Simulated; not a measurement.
# Diffusion-limited precipitation (Ham) of oxygen in silicon, with curvature and internal gettering, step by step

A worked calculation. Computed by a small Python program that keeps every step. Command: `OMP_NUM_THREADS=1 python calculate.py 3021137 3021138 out.jsonl oxyprecip walk`. One thread of a shared host (Intel(R) Xeon(R) Processor @ 2.30GHz), about 0.02 s of CPU time with the checks. Intermediate numbers are printed to about 6 digits and carried at full precision; extremes and crossings named in words are read from the listed rows.

N equal spheres grow from a supersaturated solution; each draws the steady flux of an isolated sphere, and the matrix concentration C falls as they grow.

Inputs (values chosen for the exercise, modelled on interstitial oxygen and iron in Czochralski silicon):

| quantity | value | unit |
|---|---|---|
| oxygen concentration C0 | 1e+18 | 1/cm^3 |
| solubility prefactor | 8.1e+22 | 1/cm^3 |
| solubility energy | 1.53 | eV |
| diffusion prefactor | 0.11 | cm^2/s |
| diffusion energy | 2.51 | eV |
| oxygen density in the precipitate C_p | 4.6e+22 | 1/cm^3 |
| interface energy gamma | 0.5 | J/m^2 |
| precipitate density N | 3.4e+10 | 1/cm^3 |
| starting radius r0 | 1.2 | nm |
| temperature T | 1150 | C |
| time t | 0.73 | h |
| metal diffusion prefactor | 0.0011 | cm^2/s |
| metal diffusion energy | 0.651 | eV |
| gettering temperature T_g | 700 | C |

Constants: k_B = 8.617333262e-05 eV/K; k_B = 1.380649e-23 J/K.

## Solubility, diffusivity and critical radius

C* and D are prefactor x exp(-energy/(k_B T)); S = C0/C*; capillary length l = 2 gamma/(C_p k_B T); critical radius r_c = l/ln S (strain ignored). Temperatures in kelvin are T(C) + 273.15.

solubility C* = 3.09258e+17 1/cm^3

diffusivity D = 1.42158e-10 cm^2/s

supersaturation S = 3.23355

capillary length l = 1.10639 nm

critical radius r_c = 0.942748 nm

r0 is 1.27 times r_c, so the particles grow.

## Ham scales

Final radius without curvature: r_f = (r0^3 + 3 (C0 - C*)/(4 pi N C_p))^(1/3); time constant tau = 1/(4 pi N D r_f). Early law: r^2 = r0^2 + 2 D t (C0 - C*)/C_p.

final radius r_f = 47.2425 nm

time constant tau = 0.968068 h

radius from the early law = 33.5174 nm

## Growth for the time t

dr/dt = D (C - C* exp(l/r))/(C_p r), C = C0 - (4 pi/3) N C_p (r^3 - r0^3), integrated adaptively (tolerance 1e-10); oxygen precipitated = C0 - C, its share of the excess = (C0 - C)/(C0 - C*).

radius r = 30.8746 nm

oxygen precipitated = 1.92799e+17 1/cm^3

share of the excess precipitated = 0.279118

t/tau = 0.754: depletion slows the growth.

## Full kinetics against the limiting laws

Share precipitated = (4 pi/3) N C_p (r^3 - r0^3)/(C0 - C*). Early law as above; Avrami form 1 - exp(-(2t/(3 tau))^(3/2)), which has the early slope for r0 = 0; late law 1 - share proportional to exp(-t/tau). Early-law shares above 1 are formal, as that law ignores depletion.

Course of precipitation:

| t/tau | t (h) | r (nm) | share, full | share, early law | share, Avrami |
|---|---|---|---|---|---|
| 0.03 | 0.02904 | 6.1627 | 2.20346e-03 | 2.94998e-03 | 2.82443e-03 |
| 0.10 | 0.09681 | 11.6235 | 1.48780e-02 | 1.74472e-02 | 1.70660e-02 |
| 0.20 | 0.19361 | 16.5607 | 4.30608e-02 | 4.90235e-02 | 4.75203e-02 |
| 0.40 | 0.38723 | 23.2502 | 1.19188e-01 | 1.38189e-01 | 1.28645e-01 |
| 0.70 | 0.67765 | 29.9261 | 2.54173e-01 | 3.19436e-01 | 2.72975e-01 |
| 1.00 | 0.96807 | 34.5100 | 3.89787e-01 | 5.45101e-01 | 4.19770e-01 |
| 1.50 | 1.45210 | 39.4904 | 5.84077e-01 | 1.00094e+00 | 6.32121e-01 |
| 2.00 | 1.93614 | 42.4697 | 7.26502e-01 | 1.54069e+00 | 7.85533e-01 |
| 3.00 | 2.90421 | 45.3698 | 8.85729e-01 | 2.82976e+00 | 9.40894e-01 |
| 4.00 | 3.87227 | 46.4427 | 9.50065e-01 | 4.35618e+00 | 9.87153e-01 |

The share grows as t^1.53 between the second and third rows (3/2 for negligible r0). The early law is within 10 % in 0 of the 10 rows. Between the last rows 1 - share decays at a rate 0.83/tau (1/tau in the late limit without curvature). The Avrami form gives 0.632 against 0.584 at 1.5 tau and 0.987 against 0.950 at 4 tau; its exponent keeps growing as t^(3/2), and it leaves out the curvature that keeps some oxygen in solution.

## Gettering of a fast metal

The precipitates act as perfect sinks: tau_g = 1/(4 pi N r D_m) with r after the time t, D_m = prefactor x exp(-energy/(k_B T_g)); mean spacing N^(-1/3).

metal diffusivity D_m = 4.67708e-07 cm^2/s

gettering time tau_g = 1.62082 s

mean spacing = 3.08679 um

Caution: one size class, no nucleation, no strain and no self-interstitials: real distributions coarsen, and the sinks work only while the metal is supersaturated.

Checks made by the program: integration without curvature against Ham's closed form (relative difference 2e-10).
